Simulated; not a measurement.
Sublimation growth of silicon carbide: vapour species, transport through an inert gas, growth rate and heat balance. Changing the boule length. Computed by a small Python program. Command: `OMP_NUM_THREADS=1 python calculate.py 3121139 3121140 out.jsonl pvt sweep`. One thread of a shared host (Intel(R) Xeon(R) Processor @ 2.30GHz), about 0.01 s of CPU time with the checks.

One-dimensional transport from source to seed; both surfaces are in equilibrium with SiC and carbon. Silicon is in excess in the vapour, so the carbon flux sets the growth. Molar volume of SiC 12.47 cm^3/mol; masses 28.09, 68.18 and 52.11 g/mol for Si, Si2C and SiC2.

Inputs (values chosen for the exercise, of the order of those over SiC in contact with graphite): A(Si) = 12.82; B(Si) = 27510 K; A(Si2C) = 14.96; B(Si2C) = 34120 K; A(SiC2) = 15.14; B(SiC2) = 34110 K; seed temperature T = 2550 K; source less seed temperature = 140 K; gap L = 5.5 cm; inert gas pressure p = 6200 Pa; diffusivity at 273 K and 1e5 Pa = 0.14 cm^2/s; temperature exponent of D = 1.7; sticking coefficient alpha = 1; thermal conductivity of the crystal = 0.18 W/(cm K); heat released per mole of SiC = 611 kJ/mol.

Constants: k_B = 1.380649e-23 J/K; u = 1.6605390666e-27 kg; N_A = 6.02214076e+23 1/mol.

Method:
- log10(p_i/Pa) = A_i - B_i/T.
- D = D0 (T_m/273)^n (1e5/p) at the mean temperature T_m. Flux of species i: J_i = (p_source - p_seed)/(R_d + R_i), R_d = k_B T_m L/D, R_i = 2 sqrt(2 pi m_i k_B T_m)/alpha for the two surfaces. Growth rate = (J_Si2C + 2 J_SiC2) V_m/N_A.
- Excess silicon = (J_Si + 2 J_Si2C + J_SiC2)/(J_Si2C + 2 J_SiC2) - 1.
- The heat of growth q = rate x heat/V_m must flow back through the boule and raises its face by q h/k. With the back of the boule held at T, the face sits at T + x where x = q(T + x, dT - x) h/k; other heat flows are left out.

One run for each value:
```
boule length (cm)  rate with self-heating (mm/h)  rise of the face x (K)  loss of rate (%)
0.10                                      0.2412                    0.18             0.053
0.19                                      0.2411                    0.35             0.101
0.35                                      0.2408                    0.64             0.186
0.65                                      0.2405                    1.18             0.346
1.20                                      0.2397                    2.18             0.642
2.30                                      0.2383                    4.14             1.237
4.30                                      0.2357                    7.66             2.336
8.00                                      0.2306                   13.95             4.421
```

Describe the trends.

Over the rows, rate with self-heating (mm/h) falls from 0.241 to 0.231 (exponent d ln y / d ln x -7.5e-4 between the first rows and -0.035 between the last); rise of the face x (K) rises from 0.182 to 14.0 (exponent d ln y / d ln x about 0.99 throughout); loss of rate (%) rises from 0.0531 to 4.42 (exponent d ln y / d ln x about 1.0 throughout).
